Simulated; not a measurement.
Inside a calculation. Model: MOS capacitor with interface traps: C-V stretch-out, conductance peak and subthreshold swing. Computed by a small Python program that keeps every step. Command: `OMP_NUM_THREADS=1 python calculate.py 3021207 3021208 out.jsonl mostraps walk`. One thread of a shared host (Intel(R) Xeon(R) Processor @ 2.30GHz), about 0.01 s of CPU time with the checks. Intermediate numbers are printed to about 7 digits and carried at full precision; extremes and crossings named in words are read from the listed rows.

Energies at the interface are counted from the valence band. psi > 0 means bending towards depletion, so the surface potential is -psi. Boltzmann statistics, full ionisation, no quantum confinement. Traps are neutral when filled up to E_n, with a sharp (zero-temperature) occupation.

Inputs (values chosen for the exercise, modelled on 4H-SiC, with an insulator like Si3N4): gap E_g = 3.19 eV; electron mass m_e = 0.382 m_0; valleys M_c = 3; hole mass m_h = 1.99 m_0; dielectric constant eps_s = 9.94; doping N = 1.6e+16 cm^-3; insulator constant eps_ox = 6.94; insulator thickness t_ox = 8.4 nm; work-function difference phi_ms = -0.13 V; fixed charge N_f = -1.4e+11 cm^-2; trap density D_0 = 1.2e+12 cm^-2 eV^-1; neutrality level E_n = 1.44 eV; capture cross-section sigma = 2e-16 cm^2; band bending towards depletion psi = 0.9 V; temperature T = 300 K.

Substrate: n-type. Trap spectrum: flat.

Constants: m_0 = 9.1093837015e-31 kg; k_B = 1.380649e-23 J/K; h = 6.62607015e-34 J s; k_B = 8.617333262e-05 eV/K; eps_0 = 8.8541878128e-12 F/m; e = 1.602176634e-19 C.

## Substrate and insulator

N_c = 2 M_c (2 pi m_e k_B T/h^2)^(3/2) and N_v = 2 (2 pi m_h k_B T/h^2)^(3/2), masses in units of m_0. n_i = sqrt(N_c N_v) exp(-E_g/2 k_B T); E_F = E_g - k_B T ln(N_c/N); phi_B = (k_B T/e) ln(N/n_i); L_D = sqrt(eps_s eps_0 k_B T/(e^2 N)); C_ox = eps_ox eps_0/t_ox.

k_B T = 0.02585200 eV

n_i = 5.675437e-08 cm^-3

bulk E_F = 3.008702 eV

phi_B = 1.395902 V

Debye length L_D = 29.79199 nm

C_ox = 0.7315246 microF/cm^2

effective density of states of the majority band = 1.777413e+19 cm^-3

## Charges at the given band bending

With u = psi/k_B T and r = (n_i/N)^2: F = sqrt(exp(-u) + u - 1 + r (exp(u) - u - 1)); Q_s = +sign(u) sqrt(2) eps_s eps_0 (k_B T/e) F/L_D; C_s = (eps_s eps_0/(sqrt(2) L_D)) |1 - exp(-u) + r (exp(u) - 1)|/F; at high frequency, below strong inversion, the terms in r are dropped. D(E) = D_0. E_F at the interface is E_s = E_F - psi; Q_it = -e int from E_n to E_s of D(E) dE; C_it = e D(E_s) (per volt); V_G = phi_ms - psi - (Q_s + Q_it + e N_f)/C_ox.

E_s = 2.108702 eV

Q_s = 0.06280442 microC/cm^2

C_s = 0.03592322 microF/cm^2

C_s at high frequency = 0.03592322 microF/cm^2

D(E_s) = 1.20e+12 cm^-2 eV^-1

Q_it = -0.1285655 microC/cm^2

C_it = 0.1922612 microF/cm^2

gate voltage V_G = -0.9094414 V

The traps hold negative charge because E_s lies above E_n. Caution: traps deeper than about 24 k_B T and minority carriers reach equilibrium slowly or not at all, so the charges here are limits for very slow sweeps.

## Capacitances, high-low extraction and swing

C_LF = [1/C_ox + 1/(C_s + C_it)]^-1; C_HF = [1/C_ox + 1/C_s(HF)]^-1; high-low estimate D = [(1/C_LF - 1/C_ox)^-1 - (1/C_HF - 1/C_ox)^-1]/e; stretch-out |dV_G/d psi| = 1 + (C_s + C_it)/C_ox; swing factor at this bending (the subthreshold swing when psi lies between phi_B and 2 phi_B) S = ln(10) (k_B T/e)(1 + (C_s(HF) + C_it)/C_ox).

C_LF = 0.1739303 microF/cm^2

C_HF = 0.03424170 microF/cm^2

high-low estimate of D = 1.20e+12 cm^-2 eV^-1

stretch-out = 1.311930

swing factor S = 78.09451 mV/decade

The traps add 15.64 mV/decade to the swing, whose thermal limit is 59.5; psi is below phi_B, so S is not yet the subthreshold swing of a transistor.

## Conductance peak

v = sqrt(3 k_B T/m) with the majority mass; surface density n_s = N exp(-psi/k_B T); tau = 1/(sigma v n_s); for a continuum of levels G_p/omega = C_it ln(1 + omega^2 tau^2)/(2 omega tau), which peaks at omega tau = 1.98, the frequency 1.98/(2 pi tau); potential fluctuations are left out.

v = 1.889673e+07 cm/s

n_s = 12.15585 cm^-3

trap time constant = 2.176696e+07 s

peak frequency = 1.447730e-08 Hz

peak of G_p/omega = 0.07736036 microF/cm^2

The peak lies below 100 Hz: these traps are too slow for the usual window and need a higher temperature.

## The C-V curve with and without traps

C/C_ox = 1/(1 + C_ox/(C_s + C_it)) at low frequency; without traps C_it = Q_it = 0; the high-frequency column uses C_s(HF) alone.

Along the curve:
```
psi (V)  E_s (eV)    V_G (V)  V_G, no traps (V)  C_LF/C_ox  C_LF/C_ox, no traps  C_HF/C_ox  D (cm^-2 eV^-1)
-0.0646  3.073302   0.438004           0.008735  0.5737353            0.5199549  0.5199549         1.20e+12
0.0129   2.995802   0.291853          -0.117047  0.3777889            0.2561455  0.2561455         1.20e+12
0.2400   2.768702  -0.032618          -0.381831  0.2658012            0.0902526  0.0902526         1.20e+12
0.4670   2.541702  -0.337775          -0.627328  0.2492208            0.0646573  0.0646573         1.20e+12
0.6930   2.315702  -0.637186          -0.867341  0.2418697            0.0532202  0.0532202         1.20e+12
0.9200   2.088702  -0.935674          -1.106168  0.2374431            0.0463066  0.0463066         1.20e+12
1.1500   1.858702  -1.236653          -1.346697  0.2343774            0.0415065  0.0415065         1.20e+12
1.3700   1.638702  -1.523575          -1.575799  0.2322011            0.0380933  0.0380933         1.20e+12
1.6000   1.408702  -1.822774          -1.814548  0.2304242            0.0353026  0.0353026         1.20e+12
```

The same range of bending takes 2.261 V with traps and 1.823 V without: a stretch-out of 24.0 %. The minimum of C_LF/C_ox among these rows rises from 0.035 to 0.230. Fixed charge shifts both curves rigidly by +0.031 V, while the shift from trap charge changes sign where E_s passes E_n. Caution: with a gap of more than 50 k_B T deep traps and minority carriers reach equilibrium slowly or not at all, so this curve is a limit for very slow sweeps.

Checks made by the program: C_s against a finite difference of Q_s (relative difference below 1e-10); C_it against a finite difference of Q_it (relative difference below 1e-10).
